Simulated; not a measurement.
## Charge stability of a double quantum dot, constant-interaction model with a charge sensor: across the interdot transition

Capacitance matrix C = [[C1, -Cm], [-Cm, C2]], C1 = G1 + X1 + Cm + L1, C2 = G2 + X2 + Cm + L2. Gate charges n1 = (G1 V1 + X1 V2)/q, n2 = (X2 V1 + G2 V2)/q. The state (N1, N2) has U = (1/2) d^T E d with d = (N1 - n1, N2 - n2) and E = q^2 C^(-1). Leads at 0 V; no tunnel coupling, spin or level spacing. The sensor reads s1 <N1> + s2 <N2>.

The gate charges are n1 = 0.5000 + x, n2 = 0.5000 - x, a line through the middle of the (1,0)-(0,1) boundary. The detuning is U(0,1) - U(1,0); thermal means over all states within two electrons.

Parameters, values chosen for the exercise: gate 1 to dot 1 G1 = 1.6 aF; gate 2 to dot 2 G2 = 0.99 aF; gate 2 to dot 1 X1 = 0.16 aF; gate 1 to dot 2 X2 = 0.2 aF; between the dots Cm = 1.8 aF; dot 1 to leads and ground L1 = 4.4 aF; dot 2 to leads and ground L2 = 5.8 aF; sensor weight of dot 1 s1 = 0.8; sensor weight of dot 2 s2 = 0.3; temperature T = 6.4 K.

Constants: q = 1.602176634e-19 C, kB = 1.380649e-23 J/K, Vt = kB T/q. Results are converted to the units shown.

Across the interdot transition:

| x | detuning (meV) | <N1> | <N2> | sensor |
|---|---|---|---|---|
| -0.1 | -3.157 | 0.004188 | 0.9954 | 0.3020 |
| -0.079 | -2.494 | 0.01247 | 0.9869 | 0.3061 |
| -0.052 | -1.642 | 0.05192 | 0.9473 | 0.3257 |
| -0.026 | -0.821 | 0.1886 | 0.8107 | 0.3941 |
| 0 | 0.000 | 0.5000 | 0.5000 | 0.5500 |
| 0.026 | 0.821 | 0.8114 | 0.1893 | 0.7059 |
| 0.052 | 1.642 | 0.9481 | 0.05271 | 0.7743 |
| 0.079 | 2.494 | 0.9875 | 0.01305 | 0.7939 |
| 0.1 | 3.157 | 0.9958 | 0.004598 | 0.7980 |

What does the table show?

<N1> rises from 0.00419 to 0.996 while <N2> falls from 0.995 to 0.00460; their sum stays within 8.0e-4 of 1. The detuning moves by EC1 + EC2 - 2 ECm = 31.6 meV for each unit of x, and the step is a Fermi function of width kB T = 0.552 meV, which makes it a thermometer once the lever arms are known.

Computed by a small program: `OMP_NUM_THREADS=1 python calculate.py 2470007 2470008 out.jsonl`, one thread of a shared Intel Xeon 2.30GHz, about 0.01 s for the whole run.
